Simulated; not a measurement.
Repeaters on a long line.

k repeaters of size h (resistance R0/h, input and output capacitance h C0 each) cut the line into k parts: t = k [0.69 (R0/h)(c Lr/k + 2 h C0) + 0.38 r c (Lr/k)^2 + 0.69 r (Lr/k) h C0]. The best size is h = sqrt(R0 c/(r C0)) for any k. Switched capacitance c Lr + 2 k h C0.

Parameters, values chosen for the exercise: resistance of a unit repeater R0 = 5500 ohm; input capacitance of a unit repeater C0 = 0.1 fF; length of the long line Lr = 1500 um.

r = 918.375 ohm/um
c = 0.142442 fF/um

The same in every row: best h = 2.921.

Results:

| k | t at best h (ps) | t at h/2 (ps) | capacitance at best h (fF) | capacitance at h/2 (fF) |
|---|---|---|---|---|
| 1 | 1.124e5 | 1.125e5 | 214.2 | 214.0 |
| 58 | 2528 | 2666 | 247.5 | 230.6 |
| 115 | 1615 | 1754 | 280.8 | 247.3 |
| 192 | 1284 | 1422 | 325.8 | 269.7 |
| 288 | 1162 | 1301 | 381.9 | 297.8 |
| 384 | 1138 | 1277 | 438.0 | 325.8 |
| 768 | 1284 | 1423 | 662.3 | 438.0 |
| 1152 | 1527 | 1666 | 886.6 | 550.1 |

Estimate the missing row, k = 537.

Computed row:

| k | t at best h (ps) | t at h/2 (ps) | capacitance at best h (fF) | capacitance at h/2 (fF) |
|---|---|---|---|---|
| 537 | 1171 | 1310 | 527.3 | 370.5 |

With this row back in the table: The delay goes from 1.12e5 through a minimum of 1140 (at k = 384 among the rows listed) to 1530 ps; the continuous optimum is k = Lr sqrt(0.38 r c/(1.38 R0 C0)) = 384. At the best row, halving their size costs 12.2 % in delay and saves 25.6 % of the switched capacitance.

A small program, about 0.01 s, one thread, Intel Xeon 2.30GHz (shared host): `OMP_NUM_THREADS=1 python calculate.py 2100103 2100104 out.jsonl`
